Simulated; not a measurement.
Inside a calculation. Model: photoconductance decay in a wafer: bulk and surface recombination modes, and iron detection by pair splitting. Computed by a small Python program that keeps every step. Command: `OMP_NUM_THREADS=1 python calculate.py 3111261 3111262 out.jsonl pcd walk`. One thread of a shared host (Intel(R) Xeon(R) Processor @ 2.30GHz), about 0.01 s of CPU time with the checks. Intermediate numbers are printed to about 6 digits and carried at full precision; extremes and crossings named in words are read from the listed rows.

Both faces of the wafer have the same S; injection is low and all coefficients are constant. x runs from -W/2 to W/2.

Inputs (values chosen for the exercise, modelled on p-type silicon):
```
quantity                                   value         unit
thickness W                                  525   micrometre
diffusivity D                               28.7       cm^2/s
bulk lifetime tau_b without iron             9.9  microsecond
surface recombination velocity S           63000         cm/s
absorption coefficient alpha                 440         1/cm
iron density [Fe]                        1.1e+12       1/cm^3
electron cross section of Fe_i           9.5e-15         cm^2
effective electron cross section of FeB  3.8e-16         cm^2
thermal velocity v_th                    1.1e+07         cm/s
boron density N_A                        2.3e+16       1/cm^3
storage temperature T                        310            K
```

Constants: k_B = 8.617333262e-05 eV/K.

## Newton steps for the first mode

h = S W/(2 D). Solve f(b) = b sin b - h cos b = 0 from b = (pi/2) sqrt(h/(h + pi^2/4)), with f'(b) = (1 + h) sin b + b cos b; four steps.

h = 57.6220

Steps:
```
step        b  residual f(b)
0     1.53821   -3.40073e-01
1     1.54401    4.84315e-06
2     1.54401              0
3     1.54401              0
4     1.54401              0
```

## Decay rates of the even modes

Even modes cos(a x) obey b tan b = S W/(2 D) with b = a W/2, odd modes sin(a x) obey -b cot b = S W/(2 D); each decays at the rate 1/tau_b + D a^2.

The first four even modes: b, surface rate and decay time:
```
n      b_n  surface rate D a^2 (1/s)  decay time (microsecond)
0   1.5440               9.92938e+04                   4.99241
1   4.6322               8.93702e+05                   1.00532
2   7.7208               2.48283e+06                   0.38702
3  10.8101               4.86726e+06                   0.20128
```

## Effective lifetime

tau_eff is the decay time of the first mode. The surface time is 1/(D a^2) of that mode; shortcuts for it are W/(2 S), W^2/(pi^2 D) and their sum, whose error is sum/surface time - 1.

tau_eff = 4.99241 microsecond

surface time = 10.0711 microsecond

W/(2 S) = 0.416667 microsecond

W^2/(pi^2 D) = 9.73054 microsecond

error of the sum = 0.755436 %

tau_eff/tau_b = 0.504284

The surfaces are fast, and diffusion to them sets the surface time. tau_eff is only 0.50 of tau_b, so it understates the bulk lifetime.

## Weights of the modes

Light from one face makes n(x, 0) proportional to exp(-alpha (x + W/2)). Only even modes carry the thickness average: weight c_n = [sin b/b] int n cos(a x) dx / (int cos^2(a x) dx x mean n), with int exp(-alpha (x + W/2)) cos(a x) dx = [alpha cos b (1 - E) + a sin b (1 + E)]/(alpha^2 + a^2), E = exp(-alpha W), and int cos^2 = W/2 + sin(2 b)/(2 a).

weights c_0 to c_5: 0.200594  0.174902  0.138771  0.105273  0.078936  0.059486

## The decay curve

Mean density = sum_n c_n exp(-t/tau_n) over 60 modes; the local decay time is -1/(d ln n/dt).

Decay:
```
t / (W^2/(pi^2 D))  t (microsecond)  mean density/start  local decay time (microsecond)
0.02                         0.1946            0.485043                         0.57753
0.05                         0.4865            0.340305                         1.10950
0.10                         0.9731            0.243609                         1.83762
0.20                         1.9461            0.161994                         2.96169
0.50                         4.8653            0.077082                         4.66031
1.00                         9.7305            0.028577                         4.98484
2.00                        19.4611            0.004068                         4.99241
```

The local decay time goes from 0.578 to 4.99 microsecond against tau_eff = 4.99. Early on higher modes speed the decay, so a fit must start late.

## Iron from pair splitting

Low-injection rates add: 1/tau = 1/tau_eff + v_th sigma [Fe], with sigma of FeB before and of Fe_i after the pairs are split; [Fe] = C (1/tau_after - 1/tau_before), C = 1/(v_th (sigma_i - sigma_FeB)); a 1 % change needs about [Fe] = 0.01 C/tau_eff. The value for FeB is an effective one that includes re-emission from its level.

lifetime with pairs = 4.88039 microsecond

lifetime after splitting = 3.17205 microsecond

factor C = 9.96810e+12 microsecond/cm^3

drop of the lifetime = 35.0042 %

[Fe] for a 1 % change at this tau_eff = 1.99665e+10 1/cm^3

The other recombination paths cancel in the difference of rates, but they set how large the change is: 35 % is easy to see.

## Pairs form again

Association time tau_a = 5.7e5 (T/N_A) exp(0.66 eV/(k_B T)) s with T in K and N_A in 1/cm^3 (an empirical form); the unpaired share is exp(-t/tau_a).

tau_a = 6.87397 min

time until 5 % have paired = 21.1553 s

time until 99 % have paired = 0.527597 h

Checks made by the program: Newton steps against bracketing (relative difference below 1e-10); sum of 400 weights (relative difference 5e-06).
